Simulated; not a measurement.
# Repeaters on a long line

k repeaters of size h (resistance R0/h, input and output capacitance h C0 each) cut the line into k parts: t = k [0.69 (R0/h)(c Lr/k + 2 h C0) + 0.38 r c (Lr/k)^2 + 0.69 r (Lr/k) h C0]. The best size is h = sqrt(R0 c/(r C0)) for any k. Switched capacitance c Lr + 2 k h C0.

Values chosen for this exercise: resistance of a unit repeater R0 = 20000 ohm; input capacitance of a unit repeater C0 = 0.11 fF; length of the long line Lr = 380 um.

r = 1769.60 ohm/um
c = 0.141558 fF/um

The same in every row: best h = 3.814.

Repeaters on a long line:
```
k    t at best h (ps)  t at h/2 (ps)  capacitance at best h (fF)  capacitance at h/2 (fF)
1             1.414e4        1.424e4                       54.63                    54.21
10               1794           1892                       62.18                    57.99
20               1137           1235                       70.57                    62.18
34              896.8          994.1                       82.32                    68.06
50              816.0          913.3                       95.74                    74.77
67              797.9          895.2                       110.0                    81.90
94              820.9          918.2                       132.7                    93.23
135             901.0          998.3                       167.1                    110.4
202              1071           1168                       223.3                    138.5
```

The delay goes from 14100 through a minimum of 798 (at k = 67 among the rows listed) to 1070 ps; the continuous optimum is k = Lr sqrt(0.38 r c/(1.38 R0 C0)) = 67.3. At the best row, halving their size costs 12.2 % in delay and saves 25.6 % of the switched capacitance.

A small program, about 0.01 s, one thread, Intel Xeon 2.30GHz (shared host): `OMP_NUM_THREADS=1 python calculate.py 2100056 2100057 out.jsonl`
